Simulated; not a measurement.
# Gas equilibrium in the Si-H-Cl system over solid silicon: deposition, etching and selectivity, step by step

A worked calculation. Computed by a small Python program that keeps every step. Command: `OMP_NUM_THREADS=1 python calculate.py 3018374 3018375 out.jsonl sicl walk`. One thread of a shared host (Intel(R) Xeon(R) Processor @ 2.30GHz), about 0.2 s of CPU time with the checks. Intermediate numbers are printed to about 6 digits and carried at full precision; extremes and crossings named in words are read from the listed rows.

Ideal gas over pure silicon; species H2, HCl, SiCl4, SiHCl3, SiH2Cl2, SiCl2; Cl2 and SiH4 are negligible. Pressures in bar.

Inputs (values chosen for the exercise, modelled on the Si-H-Cl system):
```
quantity                        value  unit
temperature T                    1010     K
pressure p                          1   bar
source per H2 in the feed y_s  0.0022     -
HCl per H2 in the feed y_h          0     -
start: log10 p(HCl)/bar            -2     -
largest number of steps            60     -
```

Silicon source: SiCl4.

dH of formation from Si, H2, Cl2 (kJ/mol): HCl -94.8, SiCl4 -656.9, SiHCl3 -497.2, SiH2Cl2 -326.6, SiCl2 -170.4

dS of formation (J/(mol K)): HCl 5.84, SiCl4 -126, SiHCl3 -103, SiH2Cl2 -90.5, SiCl2 36.8

Constants: R = 8.314462618 J/(mol K).

## Equilibrium constants

K_i = exp[-(dH_i - T dS_i)/(R T)]. Eliminating Cl2 with HCl, a species SiH_a Cl_c has p = K_i K_HCl^(-c) p(HCl)^c p(H2)^((a - c)/2) =: Q_i p(HCl)^c p(H2)^((a - c)/2).

log10 K_i: HCl 5.2078, SiCl4 27.3911, SiHCl3 20.3334, SiH2Cl2 12.1635, SiCl2 10.7347

log10 Q_i: SiCl4 6.56005, SiHCl3 4.71007, SiH2Cl2 1.74792, SiCl2 0.31915

## Ratios in the feed

Per H2: Cl = 4 y_s + y_h, H = 2 + y_h, Si = y_s. Cl/H is conserved; Si/Cl is not.

Cl/H = 0.0044

Si/Cl in the feed = 0.25

## Solving for the gas

Two unknowns: for a trial p(HCl), p(H2) follows from the sum of pressures = p; the residual is r = log10[(sum c p)/(2 p(H2) + sum a p)] - log10(Cl/H), the sums running over all species with c chlorine and a hydrogen atoms, HCl included. Newton steps in log10 p(HCl) with a backward difference of 1e-6; where no p(H2) fits (a dash) the trial is lowered by 0.5 and later steps stay below it, by halving; the larger root for p(H2) is taken; stop at |r| < 1e-10.

Iteration:
```
step  log10 p(HCl)  p(H2) (bar)   residual r
1         -2.00000     0.878776  1.67771e+00
2         -2.36925     0.989384  4.28526e-01
3         -2.52272     0.994785  3.06014e-02
4         -2.53553     0.995053  2.20412e-04
5         -2.53562     0.995055  1.16532e-08
6         -2.53562     0.995055            0
```

partial pressures (bar): H2 0.995055, HCl 0.00291326, SiCl4 2.64161e-04, SiHCl3 0.00127455, SiH2Cl2 4.74987e-04, SiCl2 1.77854e-05

converged (1 yes, 0 no) = 1

The main silicon carrier is SiHCl3, with 63 % of the gaseous silicon.

## Deposition or etching

(Si/Cl) in equilibrium = sum of silicon species/(sum c p). Yield = 1 - (Si/Cl)eq/(Si/Cl)feed: positive for deposition, negative for etching. The feed is at the boundary when y_s/(Cl per H2) equals the equilibrium ratio.

Si/Cl in equilibrium = 0.231400

equilibrium yield = 0.0744003

share of chlorine as HCl = 0.331841

Up to 7 % of the silicon fed can deposit. A small yield means low supersaturation, which suppresses nucleation on oxide masks and favours selective growth. Caution: at this temperature surface kinetics limit the rate, and the equilibrium yield only bounds the size of the real one.

## Temperature

The formulas are those given above.

Shares of the gaseous silicon, Si/Cl and yield (1 - (Si/Cl)eq/(Si/Cl)feed):
```
T (K)     SiCl4    SiHCl3   SiH2Cl2     SiCl2     Si/Cl      yield
900    0.137125  0.655535  0.206545  0.000795  0.296845  -0.187378
1000   0.131375  0.630641  0.230809  0.007175  0.238905   0.044379
1100   0.108857  0.580056  0.265487  0.045600  0.155445   0.378219
1200   0.064446  0.442220  0.287853  0.205481  0.080809   0.676764
1300   0.021774  0.217835  0.224861  0.535530  0.045997   0.816011
1400   0.004867  0.072581  0.120015  0.802537  0.036980   0.852080
1500   0.001027  0.022132  0.056273  0.920568  0.036266   0.854935
1600   0.000242  0.007238  0.026981  0.965539  0.037856   0.848577
```

Si/Cl in equilibrium is least among these rows at 1500 K (0.0363), where the yield peaks at 0.855. On the cool side the chlorosilanes are stable and hold silicon; on the hot side SiCl2, favoured by entropy, takes it back (0.1 % of the gaseous silicon at 900 K, 96.6 % at 1600 K).

## Source concentration

No added HCl in this table; deposit per H2 = y_s x yield.

At T and p:
```
y_s     Cl/H     Si/Cl      yield  deposit per H2
0.001  0.002  0.179746   0.281017     2.81017e-04
0.003  0.006  0.246535   0.013862     4.15846e-05
0.01    0.02  0.281256  -0.125023    -1.25023e-03
0.03    0.06  0.290691  -0.162764    -4.88292e-03
0.06    0.12  0.290802  -0.163206    -9.79239e-03
0.1      0.2  0.289198  -0.156791    -1.56791e-02
0.2      0.4  0.285526  -0.142102    -2.84205e-02
0.35     0.7  0.281688  -0.126750    -4.43626e-02
```

The yield goes from 0.281 to -0.127; its least value is -0.163. The deposit per H2 peaks at y_s = 0.001 and turns to etching in the last rows.

Checks made by the program: sum of pressures and Cl/H (relative difference below 1e-10).
